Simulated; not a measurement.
Sublimation growth of silicon carbide: vapour species, transport through an inert gas, growth rate and heat balance: one step, computed by a small program. Command: `OMP_NUM_THREADS=1 python calculate.py 3121211 3121212 out.jsonl pvt walk`. One thread of a shared host (Intel(R) Xeon(R) Processor @ 2.30GHz), about 0.01 s of CPU time with the checks.

One-dimensional transport from source to seed; both surfaces are in equilibrium with SiC and carbon. Silicon is in excess in the vapour, so the carbon flux sets the growth. Molar volume of SiC 12.47 cm^3/mol; masses 28.09, 68.18 and 52.11 g/mol for Si, Si2C and SiC2.

Question. Transport and growth rate. log10(p_i/Pa) = A_i - B_i/T. D = D0 (T_m/273)^n (1e5/p) at the mean temperature T_m. Flux of species i: J_i = (p_source - p_seed)/(R_d + R_i), R_d = k_B T_m L/D, R_i = 2 sqrt(2 pi m_i k_B T_m)/alpha for the two surfaces. Growth rate = (J_Si2C + 2 J_SiC2) V_m/N_A. Excess silicon = (J_Si + 2 J_Si2C + J_SiC2)/(J_Si2C + 2 J_SiC2) - 1.

Inputs (values chosen for the exercise, of the order of those over SiC in contact with graphite):
```
quantity,value,unit
A(Si),12.79,-
B(Si),27480,K
A(Si2C),14.91,-
B(Si2C),34120,K
A(SiC2),15.09,-
B(SiC2),34130,K
seed temperature T,2340,K
source less seed temperature,35,K
gap L,3.5,cm
inert gas pressure p,940,Pa
diffusivity at 273 K and 1e5 Pa,0.11,cm^2/s
temperature exponent of D,1.7,-
sticking coefficient alpha,1,-
boule length,3.7,cm
```

Constants: k_B = 1.380649e-23 J/K; u = 1.6605390666e-27 kg; N_A = 6.02214076e+23 1/mol.

Give: D; R_d/R_i for SiC2; fluxes; growth rate; excess silicon per SiC grown; time for the boule at this rate.

Answer.

D = 457.0 cm^2/s

R_d/R_i for SiC2 = 93.69

fluxes (1/(cm^2 s)): Si 2.169e+16, Si2C 5.410e+15, SiC2 8.123e+15

growth rate = 0.01614 mm/h

excess silicon per SiC grown = 0.8762

time for the boule at this rate = 2292 h

Diffusion through the gas limits the rate. These fluxes carry 0.88 silicon atoms per SiC beyond what growth needs; they must escape or react with the walls, and the source is left rich in carbon.
